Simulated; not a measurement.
p-channel MOS with a buried SiGe layer: buried and surface channels: two steps of the calculation.

Gate, insulator, undoped silicon cap (tc), undoped SiGe layer (tw), n-type body with full ionisation. One permittivity for all semiconductor layers. u is the upward band bending at the top of the SiGe layer, where the buried holes p2 sit as a sheet; the surface holes p1 sit at the insulator. Each sheet is one two-dimensional band: p = D Vt ln(1 + exp(eta)), D = m m0 q/(pi hbar^2). E0 = Eg - Vt ln(Nc/Nd) is the height of the Fermi level above the valence edge in the neutral body. Cox = eps0 eox/tox.

Parameters, values chosen for the exercise; band and dielectric values close to those of silicon: temperature T = 300 K; band gap Eg = 1.13 eV; relative permittivity eps_r = 11.7; conduction-band density of states at T Nc = 2.77e19 cm^-3; relative permittivity of the gate insulator (close to hafnium oxide) eox = 22.5; insulator thickness tox = 9.3 nm; donor density of the body below the channel Nd = 7.3e16 cm^-3; flat-band voltage Vfb = 0.12 V; germanium fraction of the buried layer x = 0.58; valence-band offset per unit of x kv = 0.83 eV; silicon cap thickness tc = 5.4 nm; thickness of the SiGe layer tw = 7.8 nm; density-of-states mass of holes at the surface m1 = 0.48 m0; density-of-states mass of holes in the SiGe m2 = 0.24 m0; hole mobility at the surface u1 = 65 cm^2/(V s); hole mobility in the SiGe u2 = 160 cm^2/(V s); quantisation energy, taken equal in both channels Eq = 0.04 eV; gate voltage Vg = -0.61 V.

Constants: q = 1.602176634e-19 C, kB = 1.380649e-23 J/K, hbar = 1.054571817e-34 J s, m0 = 9.1093837015e-31 kg, Vt = kB T/q, eps0 = 8.8541878128e-14 F/cm where lengths are in cm. Results are converted to the units shown.

Task 1. New u. Depletion below the SiGe: u - Vt = q Nd W^2/(2 eps0 eps_r) + q Nd W tw/(eps0 eps_r); N_dep = Nd W; eta2 = (u + kv x - Eq - E0)/Vt; us = u + q (N_dep + p2) tc/(eps0 eps_r); eta1 = (us - Eq - E0)/Vt; Vg = Vfb - us - q (N_dep + p1 + p2)/Cox. Newton step u(new) = u - (Vg(u) - Vg)/s, s = dVg/du by central differences over 1e-6 V.

u after iteration 1 = 0.51235696 V

Give: W; N_dep; p2; us; p1; Vg(u); s; u after iteration 2.

Result 1.

W = 85.36 nm
N_dep = 6.231e11 cm^-2
p2 = 9.003e11 cm^-2
us = 0.6396 V
p1 = 2.417e6 cm^-2
Vg(u) = -0.6335 V
s = -5.767
u after iteration 2 = 0.5083 V

Task 2. Hole sheets and mean mobility. Share p2/(p1 + p2); mean mobility (u1 p1 + u2 p2)/(p1 + p2); field in the cap q (N_dep + p2)/(eps0 eps_r).

converged u = 0.50807941 V

Find: p2; p1; share in the SiGe; mean mobility; field in the cap; drop across the cap.

Result 2.

p2 = 7.817e11 cm^-2
p1 = 1.383e6 cm^-2
share in the SiGe = 100.0 %
mean mobility = 160.0 cm^2/(V s)
field in the cap = 0.2168 MV/cm
drop across the cap = 0.1171 V

The drop across the cap is 0.243 of the offset kv x = 0.481 eV, so the surface is the shallower well for holes.

Range of the model: Fixed quantisation energies and sheet charges are rough: real levels rise with the field, and thin caps let the two channels merge.

A small program, `OMP_NUM_THREADS=1 python calculate.py 2042070 2042071 out.jsonl`; Intel Xeon 2.30GHz, shared host, one thread, about 0.03 s.
